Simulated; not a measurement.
# Changing the doping N

Model: current of a Schottky diode by thermionic-emission-diffusion theory, and its read-back from I-V-T and C-V data. Computed by a small Python program. Command: `OMP_NUM_THREADS=1 python calculate.py 3030852 3030853 out.jsonl schottky sweep`. One thread of a shared host (Intel(R) Xeon(R) Processor @ 2.30GHz), about 0.01 s of CPU time with the checks.

Full ionisation, no tunnelling, no recombination current. V is the voltage across the junction itself, forward positive.

Inputs (values chosen for the exercise, modelled on n-type Ga2O3): Richardson constant A* = 32.2 A/(cm^2 K^2); effective density of states at 300 K, N_c = 3.6e+18 1/cm^3; permittivity eps = 10.2; mobility mu = 140 cm^2/(V s); barrier without image force phi_0 = 1.27 eV; series resistance R_s = 0.23 milliohm cm^2; junction voltage V = 0.64 V; temperature T = 300 K.

Barrier: uniform.

Constants: k_B = 8.617333262e-05 eV/K; e = 1.602176634e-19 C; eps_0 = 8.8541878128e-12 F/m.

Method:
- N_c(T) = N_c (T/300 K)^(3/2); V_bi = phi_0 - (k_B T/e) ln(N_c(T)/N); surface field F = sqrt(2 e N (V_bi - V - k_B T/e)/(eps eps_0)); image lowering d_phi = sqrt(e F/(4 pi eps eps_0)); effective barrier phi = phi_0 - d_phi.
- Collection velocity v_R = A* T^2/(e N_c(T)); diffusion velocity v_D = mu F; J = e N_c(T) v_R/(1 + v_R/v_D) exp(-phi/k_B T) [exp(e V/k_B T) - 1].
- Terminal voltage V + J R_s.
- Ideality n = (e/k_B T)/(d ln J/dV) by a central difference of +/- 1 mV; J_0 = J exp(-e V/(n k_B T)); apparent barrier phi_IV = k_B T ln(A* T^2/J_0); a C-V plot gives phi_CV = phi_0, the mean without lowering.

One run for each value:
```
doping N (1/cm^3)  ideality factor n  image lowering (meV)  current density J (A/cm^2)  v_D (cm/s)
1.00e+14                      1.0424                 6.966                   0.0000087  4.8117e+05
3.00e+14                      1.0384                 9.357                   0.0000160  8.6823e+05
9.20e+14                      1.0344                12.623                   0.0000295  1.5802e+06
2.80e+15                      1.0307                16.972                   0.0000528  2.8566e+06
8.50e+15                      1.0277                22.777                   0.0000923  5.1448e+06
2.60e+16                      1.0262                30.597                   0.0001602  9.2838e+06
7.80e+16                      1.0269                40.854                   0.0002817  1.6552e+07
2.40e+17                      1.0300                54.871                   0.0005405  2.9858e+07
7.20e+17                      1.0357                73.155                   0.0011701  5.3072e+07
```

Over the rows, ideality factor n goes from 1.04 through a minimum among these rows, 1.03 at 2.60e16, to 1.04; image lowering (meV) rises from 6.97 to 73.2 (exponent d ln y / d ln x about 0.26 throughout); current density J (A/cm^2) rises from 8.65e-6 to 0.00117 (exponent d ln y / d ln x 0.56 between the first rows and 0.70 between the last). The exponent of image lowering stays between 0.26 and 0.27, near 0.25: F grows as N^(1/2) and the lowering as F^(1/2). Tunnelling, left out, adds to n at the high end.

Extremes, crossings and ranges named in words are read from the listed rows.
